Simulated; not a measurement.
Inputs raised by 2 %, one at a time: low-temperature mobility of a two-dimensional electron gas with static screening. Computed by a small Python program. Command: `OMP_NUM_THREADS=1 python calculate.py 3022295 3022296 out.jsonl twodeg sens`. One thread of a shared host (Intel(R) Xeon(R) Processor @ 2.30GHz), about 0.06 s of CPU time with the checks.

One subband is filled, the gas is degenerate and scatters at the Fermi circle; one permittivity serves on both sides of the interface. All formulas are in SI units, masses times m_0. Piezoelectric and polar phonons are left out, and n_s is taken as set by a gate, independent of N_i.

Inputs (values chosen for the exercise, modelled on a GaN heterojunction):

| quantity | value | unit |
|---|---|---|
| in-plane mass m | 0.2 | m_0 |
| mass across the layer m_z | 0.201 | m_0 |
| permittivity eps | 9.63 | - |
| valley degeneracy g_v | 1 | - |
| sheet density n_s | 1.1e+12 | 1/cm^2 |
| depletion charge N_d | 7.1e+10 | 1/cm^2 |
| roughness height Delta | 0.59 | nm |
| correlation length Lambda | 1.2 | nm |
| remote charge density N_i | 1.5e+12 | 1/cm^2 |
| distance d of the charges from the interface | 2.5 | nm |
| density rho | 6150 | kg/m^3 |
| sound velocity v_l | 8140 | m/s |
| deformation potential D_A | 9.5 | eV |
| temperature T | 60 | K |

Wave function: Fang-Howard. Roughness spectrum: Gaussian.

Constants: m_0 = 9.1093837015e-31 kg; e = 1.602176634e-19 C; eps_0 = 8.8541878128e-12 F/m; hbar = 1.054571817e-34 J s; k_B = 1.380649e-23 J/K.

Method:
- k_F = sqrt(2 pi n_s/g_v); E_F = hbar^2 k_F^2/(2 m); q_TF = g_v m e^2/(2 pi eps eps_0 hbar^2); Fang-Howard parameter b = [12 m_z e^2 (N_d + 11 n_s/32)/(eps eps_0 hbar^2)]^(1/3), mean depth 3/b; effective field F = e (N_d + n_s/2)/(eps eps_0).
- Form factors with u = q/b: screening G(q) = [1 + 9u/8 + 3u^2/8]/(1 + u)^3, remote charge P(q) = exp(-q d)/(1 + u)^3. Dielectric function eps(q) = 1 + q_TF G(q)/q, with q = 2 k_F sin(theta/2).
- Roughness: <|U|^2> = (e F)^2 S(q), S = pi Delta^2 Lambda^2 exp(-q^2 Lambda^2/4).
- 1/tau_t = (m/(pi hbar^3)) int_0^pi (1 - cos theta) <|U|^2>/eps(q)^2 dtheta; the quantum rate 1/tau_q drops the factor (1 - cos theta); 200 Gauss-Legendre points in s with theta = pi s^2, s from 0 to 1; mu = e tau_t/m.
- Remote charges: <|U|^2> = N_i [e^2 P(q)/(2 eps eps_0 q)]^2.
- Unscreened deformation potential in equipartition: 1/tau = m D_A^2 k_B T I/(rho v_l^2 hbar^3), I = int |psi|^4 dz = 3 b/16 for the Fang-Howard function (used for both wave-function options); mu = e tau/m. Bloch-Grueneisen temperature T_BG = 2 hbar v_l k_F/k_B.
- At the Fermi circle the rates add, so 1/mu is the sum; sheet resistance 1/(n_s e mu); mean free path hbar k_F mu/e; the quantum time adds the rates 1/tau_q, with the isotropic acoustic rate e/(m mu).

Runs:

| input moved | from | to | roughness mobility (cm^2/(V s)) | remote-charge mobility (cm^2/(V s)) | Dingle ratio tau_t/tau_q | sheet resistance (ohm) |
|---|---|---|---|---|---|---|
| base run | - | - | 32771 | 8092.8 | 6.6048 | 931.27 |
| in-plane mass m (m_0) | 0.2 | 0.204 | 32004 | 7977.5 | 6.5261 | 947.86 |
| permittivity eps | 9.63 | 9.8226 | 33449 | 8272.1 | 6.6914 | 912.19 |
| sheet density n_s (1/cm^2) | 1.1e+12 | 1.122e+12 | 31372 | 8299.2 | 6.6233 | 903.80 |
| depletion charge N_d (1/cm^2) | 7.1e+10 | 7.242e+10 | 32640 | 8083.3 | 6.5966 | 932.86 |
| remote charge density N_i (1/cm^2) | 1.5e+12 | 1.53e+12 | 32771 | 7934.2 | 6.6332 | 945.29 |
| deformation potential D_A (eV) | 9.5 | 9.69 | 32771 | 8092.8 | 6.5910 | 933.57 |
| mass across the layer m_z (m_0) | 0.201 | 0.20502 | 32883 | 8033.0 | 6.5849 | 936.28 |

Exponents ln(y'/y) / ln(x'/x):

| input | roughness mobility | remote-charge mobility | Dingle ratio tau_t/tau_q | sheet resistance |
|---|---|---|---|---|
| in-plane mass m | -1.196 | -0.725 | -0.606 | 0.892 |
| permittivity eps | 1.034 | 1.107 | 0.658 | -1.045 |
| sheet density n_s | -2.203 | 1.272 | 0.141 | -1.512 |
| depletion charge N_d | -0.203 | -0.060 | -0.063 | 0.086 |
| remote charge density N_i | 0.000 | -1.000 | 0.217 | 0.755 |
| deformation potential D_A | 0.000 | 0.000 | -0.106 | 0.125 |
| mass across the layer m_z | 0.173 | -0.375 | -0.153 | 0.271 |

To which inputs is each result most sensitive?

Among the inputs moved here: roughness mobility answers most in size to sheet density n_s (exponent -2.203), next to in-plane mass m (-1.196); its exponent is below 0.0005 for remote charge density N_i, deformation potential D_A. remote-charge mobility answers most in size to sheet density n_s (exponent +1.272), next to permittivity eps (+1.107); its exponent is below 0.0005 for deformation potential D_A. Its exponent -1.000 in remote charge density N_i: each charge scatters on its own. Dingle ratio tau_t/tau_q answers most in size to permittivity eps (exponent +0.658), next to in-plane mass m (-0.606). Sheet resistance answers most in size to sheet density n_s (exponent -1.512), next to permittivity eps (-1.045).

Caution (all rows): k_B T exceeds a quarter of E_F, so scattering at the Fermi circle alone and zero-temperature screening are rough.

Extremes, crossings and ranges named in words are read from the listed rows.
